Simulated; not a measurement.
# Changing the roughness of the interface sigma_2

Model: X-ray reflectivity of a thin film on silicon: critical angles, Parratt recursion, fringes and roughness. Computed by a small Python program. Command: `OMP_NUM_THREADS=1 python calculate.py 3120273 3120274 out.jsonl xrr sweep`. One thread of a shared host (Intel(R) Xeon(R) Processor @ 2.30GHz), about 0.01 s of CPU time with the checks.

n = 1 - delta + i beta; the classical electron radius is r_e = 2.8179403e-6 nm. Layer 0 is vacuum, 1 the film, 2 the substrate.

Inputs (values chosen for the exercise, modelled on SiO2 on silicon, copper K-alpha radiation): wavelength lambda = 0.15406 nm; film density rho = 2.21 g/cm^3; effective electrons per unit mass, film = 0.498 mol/g; beta/delta, film = 0.012; film thickness d = 7.1 nm; roughness of the surface sigma_1 = 0.32 nm; substrate density = 2.33 g/cm^3; effective electrons per unit mass, substrate = 0.507 mol/g; beta/delta, substrate = 0.023; grazing angle theta = 0.794 degrees.

Constants: N_A = 6.02214076e+23 1/mol.

Method:
- delta = r_e lambda^2 rho_e/(2 pi), rho_e = density x electrons per mass x N_A; critical angle sqrt(2 delta), q_c = 4 sqrt(pi r_e rho_e).
- k_j = (2 pi/lambda) sqrt(sin^2 theta - 2 delta_j + 2 i beta_j); r_ij = (k_i - k_j)/(k_i + k_j) x exp(-2 k_i k_j sigma^2) (Nevot-Croce); r = (r_01 + r_12 p)/(1 + r_01 r_12 p), p = exp(2 i k_1 d); R = |r|^2.
- Far above the critical angle the period is d theta = lambda/(2 d), or 2 pi/d in q; the envelope runs between (|r_01| - |r_12 p|)^2 and (|r_01| + |r_12 p|)^2; contrast = 2 a b/(a^2 + b^2) with a = |r_01|, b = |r_12 p|; roughness factors on the amplitudes are about exp(-q^2 sigma^2/2).

One run for each value:
```
roughness of the interface sigma_2 (nm)  contrast  roughness factor, interface  reflectivity R
0.0                                        0.1635                        1.000       3.382e-04
0.2                                        0.1598                        0.975       3.377e-04
0.4                                        0.1490                        0.903       3.365e-04
0.6                                        0.1325                        0.795       3.346e-04
0.8                                        0.1125                        0.664       3.323e-04
1.0                                        0.0911                        0.528       3.300e-04
1.2                                        0.0703                        0.399       3.278e-04
1.4                                        0.0518                        0.286       3.259e-04
1.6                                        0.0363                        0.195       3.244e-04
```

Describe the trends.

Over the rows, contrast falls from 0.164 to 0.0363; roughness factor, interface falls from 1.00 to 0.195; reflectivity R falls from 3.38e-4 to 3.24e-4.
